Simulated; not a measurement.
# Changing the temperature T

Model: gas equilibrium in the Si-H-Cl system over solid silicon: deposition, etching and selectivity. Computed by a small Python program. Command: `OMP_NUM_THREADS=1 python calculate.py 3000075 3000076 out.jsonl sicl sweep`. One thread of a shared host (Intel(R) Xeon(R) Processor @ 2.30GHz), about 0.3 s of CPU time with the checks.

Ideal gas over pure silicon; species H2, HCl, SiCl4, SiHCl3, SiH2Cl2, SiCl2; Cl2 and SiH4 are negligible. Pressures in bar.

Inputs (values chosen for the exercise, modelled on the Si-H-Cl system):
```
quantity                        value  unit
pressure p                        0.1   bar
source per H2 in the feed y_s    0.11     -
HCl per H2 in the feed y_h     0.0097     -
start: log10 p(HCl)/bar          -1.5     -
largest number of steps            60     -
```

Silicon source: SiCl4.

dH of formation from Si, H2, Cl2 (kJ/mol): HCl -94.19, SiCl4 -658.8, SiHCl3 -498.4, SiH2Cl2 -325.7, SiCl2 -171.6

dS of formation (J/(mol K)): HCl 6.1, SiCl4 -129, SiHCl3 -102, SiH2Cl2 -94, SiCl2 36.3

Constants: R = 8.314462618 J/(mol K).

Method:
- Per H2: Cl = 4 y_s + y_h, H = 2 + y_h, Si = y_s. Cl/H is conserved; Si/Cl is not.
- K_i = exp[-(dH_i - T dS_i)/(R T)]. Eliminating Cl2 with HCl, a species SiH_a Cl_c has p = K_i K_HCl^(-c) p(HCl)^c p(H2)^((a - c)/2) =: Q_i p(HCl)^c p(H2)^((a - c)/2).
- Two unknowns: for a trial p(HCl), p(H2) follows from the sum of pressures = p; the residual is r = log10[(sum c p)/(2 p(H2) + sum a p)] - log10(Cl/H), the sums running over all species with c chlorine and a hydrogen atoms, HCl included.
- Newton steps in log10 p(HCl) with a backward difference of 1e-6; where no p(H2) fits (a dash) the trial is lowered by 0.5 and later steps stay below it, by halving; the larger root for p(H2) is taken; stop at |r| < 1e-10.
- (Si/Cl) in equilibrium = sum of silicon species/(sum c p). Yield = 1 - (Si/Cl)eq/(Si/Cl)feed: positive for deposition, negative for etching. The feed is at the boundary when y_s/(Cl per H2) equals the equilibrium ratio.

One run for each value:
```
temperature T (K)  equilibrium yield  Si/Cl in equilibrium  share of chlorine as HCl
950                         -0.14243               0.27945                   0.02664
1030                        -0.11318               0.27229                   0.05301
1110                        -0.07873               0.26387                   0.09449
1190                        -0.05368               0.25774                   0.15268
1280                        -0.06935               0.26157                   0.23255
1360                        -0.13682               0.27807                   0.29913
1520                        -0.27245               0.31125                   0.35364
1600                        -0.30425               0.31903                   0.35316
```

Give the missing row, temperature T (K) = 1440.

Computed row:
```
temperature T (K)  equilibrium yield  Si/Cl in equilibrium  share of chlorine as HCl
1440                        -0.21770               0.29786                   0.34014
```

Interpolating between the two neighbouring rows (linearly) misses most in equilibrium yield, by 6.0 %. Over the rows, equilibrium yield goes from -0.142 through a maximum among these rows, -0.0537 at 1190, to -0.304; Si/Cl in equilibrium goes from 0.279 through a minimum among these rows, 0.258 at 1190, to 0.319; share of chlorine as HCl goes from 0.0266 through a maximum among these rows, 0.354 at 1520, to 0.353.

Caution (rows 950, 1030, 1110): at this temperature surface kinetics limit the rate, and the equilibrium yield only bounds the size of the real one.

Extremes, crossings and ranges named in words are read from the listed rows.
